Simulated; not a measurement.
# Thermodynamics of metal silicides: hull, first phase, silicon consumed, nucleation and stability against SiO2, step by step

A worked calculation. Computed by a small Python program that keeps every step. Command: `OMP_NUM_THREADS=1 python calculate.py 3026101 3026102 out.jsonl silphase walk`. One thread of a shared host (Intel(R) Xeon(R) Processor @ 2.30GHz), about 0.01 s of CPU time with the checks. Intermediate numbers are printed to about 6 digits and carried at full precision; extremes and crossings named in words are read from the listed rows.

Entropies of formation of the solids are neglected, so heats stand for free energies. Si fractions: M2Si 0.3333, MSi 0.5000, MSi2 0.6667.

Inputs (values chosen for the exercise, of the order of those of nickel silicides for heats and volumes only):
```
quantity                                      value          unit
heat of formation of M2Si                     -48.6  kJ/mol atoms
heat of formation of MSi                      -41.1  kJ/mol atoms
heat of formation of MSi2                     -29.9  kJ/mol atoms
molar volume of M                              6.59      cm^3/mol
molar volume of Si                            12.06      cm^3/mol
Si fraction x_e at the lowest liquidus         0.54             -
metal thickness t                                 7            nm
silicon available t_Si                           69            nm
change of interface energy gamma                0.3         J/m^2
temperature T                                   825             K
dG of SiO2 at 900 K per mole of O2             -750        kJ/mol
dG of the oxide of M at 900 K per mole of O2   -311        kJ/mol
```

Phases: M2Si, MSi, MSi2.

volumes of the three phases per mole of M (cm^3/mol): 9.87  14.5  24

resistivities of the three phases (microohm cm): 20  25  30

Constants: e = 1.602176634e-19 C; k_B = 8.617333262e-05 eV/K.

## Which phases are stable

A phase is stable if it lies below every straight line between a phase on its left and one on its right (M and Si at zero). Distance = its heat less the lowest such line, negative for a stable phase.

distance to the lowest tie line (kJ/mol atoms): M2Si -21.20, MSi -1.85, MSi2 -2.50

All three are stable.

## First phase

Effective heat of formation: at the interface the mixture has the Si fraction x_e; the limiting element scales the heat, H_eff = H x_e/x if x_e < x, H (1 - x_e)/(1 - x) otherwise. The rule names the most negative as the first phase; its restriction to congruently melting phases is left out here.

H_eff (kJ/mol atoms): M2Si -33.534, MSi -37.812, MSi2 -24.219

most negative H_eff = -37.812 kJ/mol atoms

The rule picks MSi, ahead of M2Si by 4.3 kJ/mol; it is not the phase with the most negative heat itself. The rule is empirical and ignores nucleation barriers.

## Thickness, silicon consumed, volume change, sheet resistance

Per phase M_a Si_b, for ample silicon (not limited to t_Si): silicide thickness = t V/V_M; silicon consumed = t (b/a) V_Si/V_M; net volume change = V/(V_M + (b/a) V_Si) - 1; the top surface lies (silicide thickness - silicon consumed) above the old interface; sheet resistance = resistivity/thickness.

Films:
```
phase  thickness (nm)  Si consumed (nm)  volume change (%)  top above old interface (nm)  sheet resistance (ohm)
M2Si          10.4841            6.4052           -21.7908                       4.07891                 19.0766
MSi           15.4021           12.8103           -22.2520                       2.59181                 16.2315
MSi2          25.4932           25.6206           -21.8496                      -0.12747                 11.7679
```

silicon consumed by MSi = 12.8103 nm

sheet resistance of MSi = 16.2315 ohm

For a given sheet resistance the silicon consumed goes as resistivity x (b/a)/V: M2Si 1.01, MSi 1.72, MSi2 2.50. It is least for M2Si, which matters on shallow junctions and thin silicon. All three reactions shrink the total volume.

## End state on a thin silicon layer

Overall Si fraction x0 = (t_Si/V_Si)/(t_Si/V_Si + t/V_M). In equilibrium the two stable phases that bracket x0 share the atoms by the lever rule.

overall Si fraction x0 = 0.843414

End state: MSi2 + Si

share of atoms in the Si-richer phase = 0.530243

## Nucleation of MSi2 from MSi and Si

Where free silicon remains, MSi + Si -> MSi2 gains dH = 3 H(MSi2) - 2 H(MSi) per mole of M; per volume dG = |dH|/V(MSi2); r* = 2 gamma/dG, W* = 16 pi gamma^3/(3 dG^2). For comparison the same with MSi forming from the elements, 2 |H(MSi)|/V(MSi).

dH of the reaction = -7.5 kJ/mol M

driving force = 0.3125 kJ/cm^3

critical radius = 1.92 nm

barrier W* = 28.9136 eV

W*/(k_B T) = 406.701

barrier for MSi from the elements = 0.0878606 eV

The barrier is 330 times that of MSi from the elements, since little energy is left to gain: homogeneous nucleation is out of reach, and only sites that cut the interface energy (grain boundaries, triple junctions) can start it.

## Metal on SiO2

Per mole of O2: M + SiO2 -> oxide of M + (1/b) M_a Si_b has dG = G(oxide of M) - G(SiO2) + ((a + b)/b) H for each silicide; without silicide the last term is absent.

dG without silicide = 439 kJ/mol O2

dG with silicide (kJ/mol O2): M2Si 293.20, MSi 356.80, MSi2 394.15

lowest dG = 293.2 kJ/mol O2

The metal is stable on SiO2 (a tie line joins them), which helps in self-aligned silicide steps; adhesion to the oxide is then often poor.

## First phase against the interface composition

The formulas are those given above.

H_eff (kJ/mol atoms):
```
x_e      M2Si      MSi     MSi2  first phase
0.10  -14.580   -8.220   -4.485         M2Si
0.20  -29.160  -16.440   -8.970         M2Si
0.30  -43.740  -24.660  -13.455         M2Si
0.36  -46.656  -29.592  -16.146         M2Si
0.42  -42.282  -34.524  -18.837         M2Si
0.48  -37.908  -39.456  -21.528          MSi
0.54  -33.534  -37.812  -24.219          MSi
0.60  -29.160  -32.880  -26.910          MSi
0.66  -24.786  -27.948  -29.601         MSi2
0.75  -18.225  -20.550  -22.425         MSi2
```

Each phase is a triangle with its apex at its own composition. In order of x_e the first phase is M2Si, then MSi, then MSi2. On either side of all three the ranking is that of H/x (Si-poor) or H/(1 - x) (Si-rich).

Checks made by the program: conservation of silicon atoms (relative difference below 1e-10).
